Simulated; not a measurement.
Changing the static constant of the insulator eps_0s: scattering of inversion-layer electrons by surface optical phonons of the gate insulator (remote phonon scattering). Computed by a small Python program. Command: `OMP_NUM_THREADS=1 python calculate.py 3111412 3111413 out.jsonl sophonon sweep`. One thread of a shared host (Intel(R) Xeon(R) Processor @ 2.30GHz), about 0.03 s of CPU time with the checks.

One subband with the Fang-Howard envelope; insulator and channel are half-spaces, the gate is far away, and an interlayer only moves the polar surface away by t (its own modes and its permittivity contrast are left out).

Inputs (values chosen for the exercise, modelled on HfO2 on In0.53Ga0.47As): intermediate constant eps_i = 6.56; optical constant eps_inf = 4.94; hbar omega_TO1 = 12.3 meV; hbar omega_TO2 = 49.8 meV; constant of the channel eps_s = 13.9; in-plane mass m = 0.0447 m_0; valleys g_v = 1; sheet density n = 1.3e+12 1/cm^2; mean distance of the electrons z0 = 3/b = 4 nm; interlayer thickness t = 0.33 nm; temperature T = 350 K; mobility from other processes = 1560 cm^2/(V s).

Screening by the channel electrons: static.

Constants: k_B = 8.617333262e-05 eV/K; hbar^2/(2 m_0) = 3.80998212 eV angstrom^2; e^2/(4 pi eps_0) = 14.39964548 eV angstrom; hbar = 6.582119569e-16 eV s; e = 1.602176634e-19 C; m_0 = 9.1093837015e-31 kg.

Method:
- eps(w) = eps_inf + (eps_0s - eps_i) w1^2/(w1^2 - w^2) + (eps_i - eps_inf) w2^2/(w2^2 - w^2). Surface modes solve eps(w) + eps_s = 0, a quadratic in w^2; the strength of a mode is g = 2/(w d eps/dw).
- Occupation N = 1/(exp(hbar w/(k_B T)) - 1).
- Density of states D = g_v m/(pi hbar^2); eta = E_F/(k_B T) = ln(exp(n/(D k_B T)) - 1); screening wave number q_s = e^2 D/(2 eps_0 eps_avg) x 1/(1 + exp(-eta)), eps_avg = (eps_s + eps_inf)/2; b = 3/z0.
- For a mode of strength g, without the occupation factor, Area x |M(q)|^2 = e^2 hbar w g/(2 eps_0 q) x (b/(b + q))^6 exp(-2 q t) / (1 + (q_s/q) H(q))^2, H = (1 + 9 x/8 + 3 x^2/8)/(1 + x)^3, x = q/b.
- Approximate momentum relaxation rate, taking tau v alike in the initial and final states: 1/tau = (m/(2 pi hbar^3)) sum over modes and over absorption (N, E' = E + hbar w) and emission (N + 1, E' = E - hbar w > 0) of [(1 - f(E'))/(1 - f(E))] int_0^(2 pi) Area |M(q)|^2 (1 - cos theta) d theta, q^2 = k^2 + k'^2 - 2 k k' cos theta, f the Fermi function; 48 midpoints in theta from 0 to pi.
- mu = (e/m) int tau E f (1 - f) dE/(k_B T int f dE), by 300 midpoints from 0 to (max(eta, 0) + 14) k_B T; Matthiessen sum with the other processes.

One run for each value:
```
static constant of the insulator eps_0s  remote-phonon mobility (cm^2/(V s))  loss of mobility (%)
6.9                                                                3.746e+05                 0.415
9.4                                                                1.779e+05                 0.869
13.0                                                               1.134e+05                 1.357
17.0                                                               8.704e+04                 1.761
24.0                                                               6.752e+04                 2.258
32.0                                                               5.755e+04                 2.639
44.0                                                               5.026e+04                 3.011
60.0                                                               4.544e+04                 3.319
```

What does the table show, and why?

Over the rows, remote-phonon mobility (cm^2/(V s)) falls from 375000 to 45400 (exponent d ln y / d ln x -2.4 between the first rows and -0.32 between the last); loss of mobility (%) rises from 0.415 to 3.32 (exponent d ln y / d ln x 2.4 between the first rows and 0.31 between the last). The strengths add up to 1/(eps_s + eps_inf) - 1/(eps_s + eps_0s), which levels off as eps_0s grows, while the lower surface mode moves up.

Caution (all rows): a relaxation time is only an approximation for inelastic scattering, and static or no screening brackets the true dynamic screening only roughly.
